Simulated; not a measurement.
Inputs raised by 5 %, one at a time: crystal pulling from the melt: segregation, interface stability, heat balance and point-defect regime. Computed by a small Python program. Command: `OMP_NUM_THREADS=1 python calculate.py 3025609 3025610 out.jsonl pull sens`. One thread of a shared host (Intel(R) Xeon(R) Processor @ 2.30GHz), about 0.03 s of CPU time with the checks.

A dilute solute; steady pulling with a flat interface unless it is found unstable.

Inputs (values chosen for the exercise, modelled on aluminium in silicon): equilibrium coefficient k0 = 0.002; initial melt concentration C0 = 1e+17 1/cm^3; diffusivity in the melt D = 0.00024 cm^2/s; kinematic viscosity nu = 0.0037 cm^2/s; crystal rotation = 12 rpm; pull rate V = 0.74 mm/min; gradient in the melt G_L = 10 K/cm; solid conductivity k_S = 21.2 W/(m K); melt conductivity k_L = 56.8 W/(m K); latent heat per volume L = 4260 J/cm^3; melting point T_m = 1685 K; interface energy gamma = 0.38 J/m^2; frozen fraction g = 0.55; critical ratio xi_c = 0.15 mm^2/(min K).

Loss from the melt surface: none.

Constants: k_B = 1.380649e-23 J/K.

Method:
- delta = 1.61 D^(1/3) nu^(1/6) omega^(-1/2), omega = 2 pi rpm/60; k_eff = k0/[k0 + (1 - k0) exp(-V delta/D)] (Burton, Prim and Slichter); the melt at the interface is enriched by k_eff/k0.
- Axial profile: C_s = k_eff C0 (1 - g)^(k_eff - 1); bulk melt C_L = C_s/k_eff. Usable fraction: the g at which C_s has changed by 30 % from its first value (0.99 at most).
- k_S G_S = k_L G_L + L V; the largest rate for this G_S, with G_L = 0, is k_S G_S/L. Voronkov: the crystal grows vacancy-rich if V/G_S > xi_c and interstitial-rich if below; at fixed G_L the neutral rate solves V = xi_c G_S(V).
- Liquidus slope per concentration (van 't Hoff): |m| = k_B T_m^2 (1 - k0)/L. Solute gradient at the interface: G_C = (V/D) C_s (1 - k0)/k0. Constitutional supercooling sets in when |m| G_C > G_L. Critical C_s from the equality.
- Mullins-Sekerka for a thick solute layer: a ripple of wave number w grows if S(w) = -Gam w^2 - G* + |m| G_C (w* - V/D)/(w* - (1 - k0) V/D) > 0, Gam = gamma T_m/L, G* = (k_S G_S + k_L G_L)/(k_S + k_L), w* = V/(2D) + sqrt((V/(2D))^2 + w^2).
- The critical C_s is that at which the maximum of S over w is zero.

Runs; columns: (1) input moved; (2) from; (3) to; (4) C_s (1/cm^3); (5) V/G_S (mm^2/(min K)); (6) gradient in the solid G_S (K/cm); (7) wavelength at onset (micrometre):
```
(1)                                     (2)       (3)         (4)      (5)     (6)     (7)
base run                                  -         -  5.3107e+14  0.14348  51.575  2995.6
diffusivity in the melt D (cm^2/s)  0.00024  0.000252  5.2803e+14  0.14348  51.575  3051.7
kinematic viscosity nu (cm^2/s)      0.0037  0.003885  5.3185e+14  0.14348  51.575  2995.6
crystal rotation (rpm)                   12      12.6  5.2878e+14  0.14348  51.575  2995.6
solid conductivity k_S (W/(m K))       21.2     22.26  5.3107e+14  0.15065  49.119  3008.2
melt conductivity k_L (W/(m K))        56.8     59.64  5.3107e+14  0.13985  52.915  2997.6
interface energy gamma (J/m^2)         0.38     0.399  5.3107e+14  0.14348  51.575  3041.2
frozen fraction g                      0.55    0.5775  5.6555e+14  0.14348  51.575  2995.6
```

Exponents ln(y'/y) / ln(x'/x):
```
input                         C_s   V/G_S  gradient in the solid G_S  wavelength at onset
diffusivity in the melt D  -0.118   0.000                      0.000                0.380
kinematic viscosity nu      0.030   0.000                      0.000                0.000
crystal rotation           -0.089   0.000                      0.000                0.000
solid conductivity k_S      0.000   1.000                     -1.000                0.086
melt conductivity k_L       0.000  -0.526                      0.526                0.014
interface energy gamma      0.000   0.000                      0.000                0.310
frozen fraction g           1.289   0.000                      0.000                0.000
```

Which inputs matter most for each result?

Among the inputs moved here: C_s answers most in size to frozen fraction g (exponent +1.289), next to diffusivity in the melt D (-0.118); its exponent is below 0.0005 for solid conductivity k_S, melt conductivity k_L, interface energy gamma. V/G_S answers most in size to solid conductivity k_S (exponent +1.000), next to melt conductivity k_L (-0.526); its exponent is below 0.0005 for diffusivity in the melt D, kinematic viscosity nu, crystal rotation, interface energy gamma, frozen fraction g. Gradient in the solid G_S answers most in size to solid conductivity k_S (exponent -1.000), next to melt conductivity k_L (+0.526); its exponent is below 0.0005 for diffusivity in the melt D, kinematic viscosity nu, crystal rotation, interface energy gamma, frozen fraction g. Wavelength at onset answers most in size to diffusivity in the melt D (exponent +0.380), next to interface energy gamma (+0.310); its exponent is below 0.0005 for kinematic viscosity nu, crystal rotation, frozen fraction g.

Caution (all rows): the onset wavelength exceeds the stirred boundary layer, so flow cuts off the solute field assumed in this theory.
